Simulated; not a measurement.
Stark shift: graded (staircase) quantum well by finite differences.

Finite differences on points z_i at the centres of cells of width h: H_ii = (c/h^2)(1/m_(i-1/2) + 1/m_(i+1/2)) + V_i, H_(i,i+1) = -(c/h^2)/m_(i+1/2), where m_(i+1/2) is the mean of the masses at the two points (the end values are repeated outwards), psi = 0 on the points beyond both ends, c = hbar^2/2m0. The field adds e F (z - z0) with z0 the middle of the structure; 1 kV/cm = 1e-5 eV/angstrom.

Constants: hbar^2/2m0 = 3.80998211 eV angstrom^2.

Inputs chosen for the exercise (out of a larger set: near those of a GaAs well in AlAs, Gamma valley only: the X edge of AlAs, about 0.2 eV up, is left out; not measured data):

| symbol | value | unit | meaning |
|---|---|---|---|
| layers | ((24, 1.017, 0.153), (8, 0.452, 0.1052), (8, 0.113, 0.0766), (8, 0, 0.067), (8, 0.113, 0.0766), (8, 0.452, 0.1052), (24, 1.017, 0.153)) |  | each layer: thickness in angstrom, band edge in eV, mass in m0 |
| hf | 0.5 | angstrom | cell width of the fine grid |
| Fs | (0, 117, 233, 350, 467, 583, 700) | kV/cm | fields |

Fine grid. Perturbation theory: dE1 = e F z_11 - beta (e F)^2 with beta = sum_j z_1j^2/(E_j - E_1) over the 13 next levels at zero field, z from z0.

Levels against field:

| F (kV/cm) | E1 (eV) | E2 (eV) | dE1 (meV) | second order (meV) | <z - z0> (angstrom) | E2 - E1 (meV) |
|---|---|---|---|---|---|---|
| 0 | 0.2694 | 0.8329 | 0.00 | 0.00 | 0.0 | 563.5 |
| 117 | 0.2692 | 0.8323 | -0.20 | -0.20 | -0.3 | 563.1 |
| 233 | 0.2686 | 0.8307 | -0.81 | -0.81 | -0.7 | 562.1 |
| 467 | 0.2661 | 0.8241 | -3.26 | -3.25 | -1.4 | 557.9 |
| 583 | 0.2643 | 0.8190 | -5.08 | -5.07 | -1.7 | 554.7 |
| 700 | 0.2621 | 0.8127 | -7.33 | -7.30 | -2.1 | 550.6 |

Give the missing row, F (kV/cm) = 350.

Computed row:
```
F (kV/cm)  E1 (eV)  E2 (eV)  dE1 (meV)  second order (meV)  <z - z0> (angstrom)  E2 - E1 (meV)
350         0.2676   0.8280      -1.83               -1.83                 -1.0          560.4
```

z_11 = 0.00 angstrom
beta = 149.1 angstrom^2/eV

At zero field the state is centred, so the shift starts as F^2; it turns linear only if the state is pulled to one side. At 700 kV/cm E1 has moved by -7.33 meV, where second order gives -7.30 meV; they differ by 0.3 % there. The electron moves by -2.1 angstrom, against the rise of the potential. From 467 kV/cm on E2 lies above the lowest point of the outer barrier, so it is a resonance or a state of the finite grid, held or pushed up by its ends. E2 - E1 shrinks with the field; the ends are 563.5 and 550.6 meV.

(a small program, `OMP_NUM_THREADS=1 python calculate.py 1251933 1251934 out.jsonl`, Intel(R) Xeon(R) Processor @ 2.30GHz, 1 thread, shared host, about 0.01 s.)
